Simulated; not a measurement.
# Worked calculation: delta-doped HEMT, charge control

Numbers from a small program (`OMP_NUM_THREADS=1 python calculate.py 2180127 2180128 out.jsonl`; about 0.01 s on one thread of a shared Intel Xeon 2.30GHz). Printed values are rounded.

A two-dimensional electron gas of density ns under a barrier. EF and the subbands are counted from the conduction-band edge of the channel at the interface. Two subbands of a triangular well with an infinite wall, parabolic band, no carriers in the barrier.

Parameters, values chosen for the exercise; material values close to those of AlGaAs on InGaAs:
- T = 300 K (temperature)
- d = 28 nm (barrier thickness from gate to channel)
- ds = 3 nm (undoped spacer next to the channel)
- me = 0.0571 m0 (electron mass in the channel)
- ec = 13.1 (relative permittivity of the channel)
- ebr = 12.3 (relative permittivity of the barrier)
- phiB = 0.997 eV (barrier height of the gate)
- dEc = 0.325 eV (conduction-band offset)
- ND = 2.5e12 cm^-2 (sheet density of the donor plane at ds from the channel)
- eta = 0.75 (share of ns that counts in the confining field)
- Nb = 9.7e10 cm^-2 (depletion charge of the buffer)
- Vg = 0.2 V (gate voltage)

Constants: q = 1.602176634e-19 C, kB = 1.380649e-23 J/K, hbar = 1.054571817e-34 J s, m0 = 9.1093837015e-31 kg, Vt = kB T/q, eps0 = 8.8541878128e-14 F/cm where lengths are in cm, hbar^2/(2 m0) = 0.0380998212 eV nm^2. Results are converted to the units shown.

## Barrier and off voltage

Fully depleted barrier with eb = ebr: Vp = q ND (d - ds)/(eps0 eb); donors per area ND; Voff = phiB - dEc - Vp.

Vp = 0.919468 V
donors per area = 2.5e12 cm^-2
eb = 12.3
Voff = -0.247468 V

## Starting value

ns = 6.5e11 cm^-2, about 0.6 of eps0 eb (Vg - Voff)/(q d).

ns at the start = 6.5e11 cm^-2

## Iteration 1: new ns

F = q (eta ns + Nb)/(eps0 ec) in eV/nm; E_k = a_k (C F^2/me)^(1/3), a_0 = 2.338107, a_1 = 4.087949, C = hbar^2/(2 m0); D = me m0 q/(pi hbar^2); ns = D Vt [ln(1 + exp((EF - E_0)/Vt)) + ln(1 + exp((EF - E_1)/Vt))], which gives EF = E_0 + Vt ln{2 s/[(1 + u) + sqrt((1 + u)^2 + 4 u s)]} with s = exp(ns/(D Vt)) - 1, u = exp((E_0 - E_1)/Vt). Newton: g = ns + Nb - eps0 eb (Vg - Voff - EF)/(q d), ns(new) = ns - g/(1 + (eps0 eb/(q d)) dEF/dns), the derivative by central differences over +/- 0.01 % of ns.

E_0 = 0.0822262 eV
E_1 = 0.143764 eV
EF = 0.0929894 eV
dEF/dns = 0.137040 eV per 1e12 cm^-2
ns after iteration 1 = 7.35203e11 cm^-2

## Iteration 2: new ns

As before.

E_0 = 0.0881150 eV
E_1 = 0.154060 eV
EF = 0.104356 eV
dEF/dns = 0.130041 eV per 1e12 cm^-2
ns after iteration 2 = 7.35773e11 cm^-2

## Course of the iteration

Stop when the step is below 1e-10 of the value, or after 30 iterations.

Course of the iteration:
```
iteration  ns before the step (cm^-2)  step (cm^-2)
1                              6.5e11       8.52e10
2                          7.35203e11        5.71e8
3                          7.35773e11        2.21e4
4                          7.35773e11        < 1e-2
```

Converged in 4 iterations.

## Fermi level, second subband and capacitance

converged ns = 7.35773e11 cm^-2

F = q (eta ns + Nb)/(eps0 ec) in eV/nm; E_k = a_k (C F^2/me)^(1/3), a_0 = 2.338107, a_1 = 4.087949, C = hbar^2/(2 m0); D = me m0 q/(pi hbar^2); ns = D Vt [ln(1 + exp((EF - E_0)/Vt)) + ln(1 + exp((EF - E_1)/Vt))], which gives EF = E_0 + Vt ln{2 s/[(1 + u) + sqrt((1 + u)^2 + 4 u s)]} with s = exp(ns/(D Vt)) - 1, u = exp((E_0 - E_1)/Vt). Gate capacitance C = q dns/dVg = eps0 eb/(d + dd), dd = (eps0 eb/q) dEF/dns. dEF/dns by central differences over +/- 0.01 % of ns.

EF = 0.104431 eV
share of the second subband = 11.4399 %
dd = 8.83657 nm
C = 0.295648 uF/cm^2

The rise of EF with ns acts as 8.84 nm of extra barrier, 31.6 % of d. EF is 0.32 of the band offset dEc.
